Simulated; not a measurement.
Virtual-crystal alloy A(1-x)B(x) in sp3s* tight binding: sweeps and comparisons. A value that a table varies takes the place of the one given here.

sp3s* tight binding, nearest neighbours only: anion (a) at 0, cation (c) at a/4 (1,1,1), orbitals s, px, py, pz, s* on each; k in units of 2 pi/a. With phases e_j = exp(i (pi/2) k.n_j) for n = (1,1,1), (1,-1,-1), (-1,1,-1), (-1,-1,1): g0 = (e1+e2+e3+e4)/4, g1 = (e1+e2-e3-e4)/4, g2 = (e1-e2+e3-e4)/4, g3 = (e1-e2-e3+e4)/4. The diagonal holds the levels Esa, Epa, Exa (s*) and Esc, Epc, Exc. Anion-cation block: <sa|sc> = Vss g0; <sa|xc> = Vsapc g1; <xa|sc> = -Vscpa g1; <xa|xc> = Vxx g0; <xa|yc> = <ya|xc> = Vxy g3, <xa|zc> = <za|xc> = Vxy g2, <ya|zc> = <za|yc> = Vxy g1; <s*a|xc> = Vxapc g1; <xa|s*c> = -Vpaxc g1; y and z take g2 and g3 in place of g1; s-s* and s*-s* vanish.

Virtual crystal: a(x) = (1 - x) aA + x aB (Vegard); the six levels are averaged linearly; the seven couplings follow Harrison's rule, V(x) a(x)^2 = (1 - x) V_A aA^2 + x V_B aB^2. No spin-orbit coupling and no disorder. Gaps are measured from the top of the valence band at Gamma; the Delta value is the minimum on (kx,0,0) for kx from 0.5 to 1.

Inputs chosen for the exercise (A near a published set for InP, B for GaP; such sets place X and L only to about 0.5 eV; shifted at random, so the results belong to these values and not to a real crystal): aA = 5.867 angstrom (lattice constant of A); aB = 5.456 angstrom (of B); pA = (-8.534, 0.877, -1.478, 4.047, 8.278, 7.088, -5.375, 1.874, 4.241, 2.218, 5.593, 3.467, 4.482) eV (order Esa, Epa, Esc, Epc, Exa, Exc, Vss, Vxx, Vxy, Vsapc, Vscpa, Vxapc, Vpaxc); pB = (-8.083, 1.124, -2.197, 4.109, 8.489, 7.162, -7.456, 2.16, 5.122, 4.287, 6.311, 4.658, 5.099) eV (the same for B); x = 0.33 (fraction of B).

## Gaps across the alloy

Bowing b from E(x) = (1 - x) E(0) + x E(1) - b x (1 - x), taken at x = 0.5.

Gaps (eV):
```
x      a (angstrom)   Gamma   Delta       L
0.000        5.8670  1.4158  2.4298  1.8820
0.125        5.8156  1.5537  2.3978  1.9141
0.250        5.7642  1.7042  2.3715  1.9552
0.375        5.7129  1.8675  2.3511  2.0057
0.500        5.6615  2.0439  2.3371  2.0658
0.625        5.6101  2.2336  2.3298  2.1357
0.750        5.5587  2.4368  2.3296  2.2156
0.875        5.5074  2.6538  2.3366  2.3057
1.000        5.4560  2.8848  2.3511  2.4059
```

bowing (eV): Gamma 0.426, Delta 0.213, L 0.313

The lowest valley changes from Gamma to L near x = 0.52 and from L to the Delta line near x = 0.92 (linear estimate between rows). The bowing is +0.426 (Gamma), +0.213 (Delta) and +0.313 eV (L); a positive value means that the gap sags below the straight line. The virtual crystal leaves out the part of the bowing that comes from disorder and bond relaxation, and this model places the Delta and L valleys only roughly, so crossings, or their absence, can differ from those of the real alloy.

## Two ways to average the couplings

The gaps with the 1/a^2 rule and with a plain linear average of all thirteen parameters.

Gaps (eV):
```
x      Gamma   Delta       L  Gamma, linear  Delta, linear  L, linear
0.10  1.5251  2.4038  1.9070         1.5469         2.4022     1.9152
0.25  1.7042  2.3715  1.9552         1.7511         2.3697     1.9742
0.50  2.0439  2.3371  2.0658         2.1099         2.3381     2.0947
0.75  2.4368  2.3296  2.2156         2.4888         2.3327     2.2399
0.90  2.6988  2.3389  2.3249         2.7245         2.3411     2.3373
```

At x = 0.5 the two rules differ by -66.0 (Gamma), -1.0 (Delta) and -28.9 meV (L), with lattice constants 7.01 % apart: in terms of bowing, b = 4 times the sag at x = 0.5, the rule adds +0.264, +0.004 and +0.116 eV. The ends x = 0 and 1 are the same under both rules.

## Composition and lattice constants

Gaps of the alloy. Each row changes one parameter from the base and keeps the others.

Results:
```
case                 gap Gamma (eV)  gap Delta (eV)  gap L (eV)  kx of the Delta minimum
base                         1.8072          2.3577      1.9864                    1.000
x = 0.28                     1.7422          2.3660      1.9665                    1.000
aA = 5.75 angstrom           1.8210          2.3575      1.9922                    1.000
aB = 5.565 angstrom          1.8207          2.3576      1.9921                    1.000
```

The largest shifts from the base row, up to three for each result and ties (the steps differ in size, so this ranks the rows, not the parameters). gap Gamma (eV): x -0.0650, aA +0.0137, aB +0.0135. gap Delta (eV): x +0.0083, aA -0.0002, aB -0.0002. gap L (eV): x -0.0200, aA +0.0057, aB +0.0056. kx of the Delta minimum: unchanged at the printed digits by x, aA and aB. The lattice constants enter only through the weights of the couplings.

(a small program, `OMP_NUM_THREADS=1 python calculate.py 1480133 1480134 out.jsonl`, Intel(R) Xeon(R) Processor @ 2.30GHz, 1 thread, shared host, about 0.04 s.)
